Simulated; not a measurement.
# Changing the temperature T

Model: Ellingham lines: oxide stability, oxygen pressures, gas ratios and reactions at interfaces. Computed by a small Python program. Command: `OMP_NUM_THREADS=1 python calculate.py 3026054 3026055 out.jsonl elling sweep`. One thread of a shared host (Intel(R) Xeon(R) Processor @ 2.30GHz), about 0.01 s of CPU time with the checks.

dG = dH - T dS with constant dH and dS, pure solids at unit activity unless said otherwise, pressures in bar. The gas reaction is 2 H2 + O2 -> 2 H2O. Melting, changes of phase, lower oxides and carbides, which would bend or add lines, are left out.

Inputs (values chosen for the exercise, modelled on NiO (oxide 1) and HfO2 (oxide 2)): dH of oxide 1 = -469.4 kJ/mol O2; dS of oxide 1 = -170 J/(mol K); dH of oxide 2 = -1136 kJ/mol O2; dS of oxide 2 = -191 J/(mol K); dH of the gas reaction = -492 kJ/mol O2; dS of the gas reaction = -110 J/(mol K); metal atoms per O2 in oxide 1, n = 2; activity of metal 1 in an alloy = 0.002; gas ratio supplied, reducing over oxidising = 8.8; dH of 2 C + O2 -> 2 CO = -223 kJ/mol O2; dS of 2 C + O2 -> 2 CO = 175 J/(mol K).

Reactions per mole of O2: 2 Ni + O2 -> oxide 1; Hf + O2 -> oxide 2. Gas buffer: H2/H2O.

Constants: R = 8.314462618 J/(mol K).

Method:
- dG = dH - T dS; metal and oxide coexist at log10 p(O2) = dG/(R T ln 10).
- Metal 2 + oxide 1 -> metal 1 + oxide 2 has dG_x = dG_2 - dG_1 per mole of O2 moved. With metal 1 dissolved at activity a the reaction gains n R T ln a; it is at equilibrium for log10 a* = -dG_x/(n R T ln 10). The lines cross at T_x = (dH_2 - dH_1)/(dS_2 - dS_1).
- log10 p(O2) of the gas = dG_gas/(R T ln 10) - 2 log10(ratio); an oxide is in equilibrium with the ratio log10 r* = (dG_gas - dG_oxide)/(2 R T ln 10).
- With r* the gas ratio in equilibrium with oxide 1 (a higher ratio reduces it), r* = ratio at T_r = (dH_gas - dH_1)/(dS_gas - dS_1 + 2 R ln ratio), given only if between 300 and 2500 K. Carbon reduces oxide 1 at 1 bar of CO above T_C = (dH_C - dH_1)/(dS_C - dS_1); log10 p(CO) at T = (dG_1 - dG_C)/(2 R T ln 10).

One run for each value; columns: (1) temperature T (K); (2) log10 p(O2) of oxide 1; (3) log10 p(O2) of oxide 2; (4) log10 p(O2) of the gas; (5) log10 r* of oxide 1; (6) log10 a*; (7) log10 p(CO):
```
(1)      (2)     (3)     (4)     (5)    (6)     (7)
500   -40.16  -108.7  -47.54  -2.747  34.27  -3.860
638   -29.55   -83.0  -36.42  -2.492  26.74  -1.076
775   -22.76   -66.6  -29.30  -2.329  21.92   0.707
912   -18.00   -55.1  -24.32  -2.214  18.54   1.954
1050  -14.47   -46.5  -20.62  -2.129  16.03   2.882
1190  -11.72   -39.9  -17.74  -2.063  14.08   3.603
1320   -9.69   -35.0  -15.61  -2.014  12.64   4.135
1460   -7.91   -30.7  -13.75  -1.971  11.38   4.603
1600   -6.44   -27.1  -12.21  -1.936  10.33   4.988
```

Over the rows, log10 p(O2) of oxide 1 rises from -40.2 to -6.44; log10 p(O2) of oxide 2 rises from -109 to -27.1; log10 p(O2) of the gas rises from -47.5 to -12.2. Against 1/T, log10 p(O2) of oxide 1 is a straight line of slope dH/(R ln 10) = -24520 K.

Extremes, crossings and ranges named in words are read from the listed rows.
